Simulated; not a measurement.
Inside a calculation: Schottky barriers and band offsets from neutrality levels. Values are carried at full precision from step to step, so a last printed digit may differ when a step is redone from the rounded ones.

Pinning factor S = 1/(1 + 0.1 (eps - 1)^2); depth of the neutrality level below vacuum PhiN = chi + Eg - EN. Barrier for electrons phi_n = S (WM - PhiN) + (PhiN - chi), for holes phi_p = Eg - phi_n; effective work function PhiN + S (WM - PhiN).

Constants: e^2/(4 pi eps0) = 14.39964547 eV angstrom.

Values chosen for the exercise:
- Eg1 = 1.44 eV (gap of material 1, near GaAs)
- chi1 = 4.15 eV (its electron affinity)
- eps1 = 11.18 (its optical dielectric constant)
- EN1 = 0.5 eV (its neutrality level above the valence top)
- WM = 4.96 eV (work function of a metal)
- Eg2 = 5.91 eV (gap of material 2, near HfO2)
- chi2 = 2.4 eV (its electron affinity)
- eps2 = 3.89 (its optical dielectric constant)
- EN2 = 3.87 eV (its neutrality level above the valence top)
- dl = 4.5 angstrom (width of the interface dipole layer)
- ei = 1 (its dielectric constant)

## Barrier of a metal contact

Compare with the Schottky-Mott value WM - chi (S = 1) and full pinning (S = 0).

S = 0.0880
PhiN = 5.090 eV
phi_n = 0.929 eV
phi_p = 0.511 eV
phi_n for S = 1 and S = 0 (eV): [0.810, 0.940]

The barrier lies 9 % of the way from the pinned to the Schottky-Mott value.

## Band offsets of two materials

Offset of the conduction edges, dEc = Ec(2) - Ec(1) = (chi1 - PhiN1) - (chi2 - PhiN2) + S (PhiN1 - PhiN2), PhiN = chi + Eg - EN, S = 1/(1 + 0.1 (eps - 1)^2) of the material with the wider gap; dEv = Ev(1) - Ev(2) = Eg2 - Eg1 - dEc.

Compare with the affinity rule (S = 1) and aligned neutrality levels (S = 0).

PhiN1, PhiN2 (eV): [5.090, 4.440]

S = 0.5449
dEc = 1.454 eV
dEv = 3.016 eV
dEc for S = 1 and S = 0 (eV): [1.750, 1.100]

As a gate insulator on material 1, material 2 should offer 1 eV at each edge; it does at both (smaller barrier 1.45 eV, for electrons).

## The density of gap states that S implies

S and PhiN are those of material 1, from the metal contact. In the picture of a dipole layer, S = 1/(1 + 4 pi (e^2/4 pi eps0) D dl/ei) with D states per area and energy. The charge in the gap states is D (WM - PhiN) S electrons missing per area, and the dipole step is (1 - S)(WM - PhiN). 1 angstrom^-2 = 1e16 cm^-2.

D = 1.273e+14 1/(cm^2 eV)
electrons missing from the gap states (negative: in excess) = -1.46e+12 cm^-2
dipole step = -0.119 eV

A surface holds about 1e15 atoms per cm^2, so 0.1 % of an electron per atom makes this step.

## Checks

- Offset for S = 1 against the difference of the affinities (eV): both 1.750.

A small program; command `OMP_NUM_THREADS=1 python calculate.py 1851292 1851293 out.jsonl`; about 0.01 s on one thread of a shared Intel(R) Xeon(R) Processor @ 2.30GHz.
